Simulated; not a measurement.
# Changing the temperature T

Model: Ellingham lines: oxide stability, oxygen pressures, gas ratios and reactions at interfaces. Computed by a small Python program. Command: `OMP_NUM_THREADS=1 python calculate.py 3008154 3008155 out.jsonl elling sweep`. One thread of a shared host (Intel(R) Xeon(R) Processor @ 2.30GHz), about 0.01 s of CPU time with the checks.

dG = dH - T dS with constant dH and dS, pure solids at unit activity unless said otherwise, pressures in bar. The gas reaction is 2 H2 + O2 -> 2 H2O. Melting, changes of phase, lower oxides and carbides, which would bend or add lines, are left out.

Inputs (values chosen for the exercise, modelled on Cu2O (oxide 1) and SiO2 (oxide 2)): dH of oxide 1 = -335 kJ/mol O2; dS of oxide 1 = -139 J/(mol K); dH of oxide 2 = -912.9 kJ/mol O2; dS of oxide 2 = -180 J/(mol K); dH of the gas reaction = -492 kJ/mol O2; dS of the gas reaction = -110 J/(mol K); metal atoms per O2 in oxide 1, n = 4; activity of metal 1 in an alloy = 0.039; gas ratio supplied, reducing over oxidising = 860; dH of 2 C + O2 -> 2 CO = -223 kJ/mol O2; dS of 2 C + O2 -> 2 CO = 175 J/(mol K).

Reactions per mole of O2: 4 Cu + O2 -> oxide 1; Si + O2 -> oxide 2. Gas buffer: H2/H2O.

Constants: R = 8.314462618 J/(mol K).

Method:
- dG = dH - T dS; metal and oxide coexist at log10 p(O2) = dG/(R T ln 10).
- Metal 2 + oxide 1 -> metal 1 + oxide 2 has dG_x = dG_2 - dG_1 per mole of O2 moved. With metal 1 dissolved at activity a the reaction gains n R T ln a; it is at equilibrium for log10 a* = -dG_x/(n R T ln 10). The lines cross at T_x = (dH_2 - dH_1)/(dS_2 - dS_1).
- log10 p(O2) of the gas = dG_gas/(R T ln 10) - 2 log10(ratio); an oxide is in equilibrium with the ratio log10 r* = (dG_gas - dG_oxide)/(2 R T ln 10).
- With r* the gas ratio in equilibrium with oxide 1 (a higher ratio reduces it), r* = ratio at T_r = (dH_gas - dH_1)/(dS_gas - dS_1 + 2 R ln ratio), given only if between 300 and 2500 K. Carbon reduces oxide 1 at 1 bar of CO above T_C = (dH_C - dH_1)/(dS_C - dS_1); log10 p(CO) at T = (dG_1 - dG_C)/(2 R T ln 10).

One run for each value; columns: (1) temperature T (K); (2) log10 p(O2) of oxide 1; (3) log10 p(O2) of oxide 2; (4) log10 p(O2) of the gas; (5) log10 r* of oxide 1; (6) log10 a*; (7) log10 p(CO):
```
(1)       (2)      (3)      (4)      (5)     (6)     (7)
500   -27.736  -85.966  -51.521  -8.9581  14.558  2.3505
638   -20.166  -65.338  -40.404  -7.1843  11.293  3.6159
775   -15.318  -52.126  -33.283  -6.0481   9.202  4.4264
912   -11.926  -42.883  -28.302  -5.2534   7.739  4.9934
1050   -9.405  -36.011  -24.598  -4.6625   6.652  5.4149
1320   -5.996  -26.722  -19.592  -3.8637   5.182  5.9847
1460   -4.725  -23.258  -17.725  -3.5658   4.633  6.1972
1600   -3.676  -20.400  -16.185  -3.3201   4.181  6.3725
```

Give the missing row, temperature T (K) = 1190.

Computed row; columns: (1) temperature T (K); (2) log10 p(O2) of oxide 1; (3) log10 p(O2) of oxide 2; (4) log10 p(O2) of the gas; (5) log10 r* of oxide 1; (6) log10 a*; (7) log10 p(CO):
```
(1)      (2)      (3)      (4)      (5)    (6)     (7)
1190  -7.444  -30.669  -21.719  -4.2031  5.806  5.7426
```

Interpolating between the two neighbouring rows (linearly) misses most in log10 p(O2) of oxide 1, by 2.6 %. Over the rows, log10 p(O2) of oxide 1 rises from -27.7 to -3.68; log10 p(O2) of oxide 2 rises from -86.0 to -20.4; log10 p(O2) of the gas rises from -51.5 to -16.2. Against 1/T, log10 p(O2) of oxide 1 is a straight line of slope dH/(R ln 10) = -17500 K.

Extremes, crossings and ranges named in words are read from the listed rows.
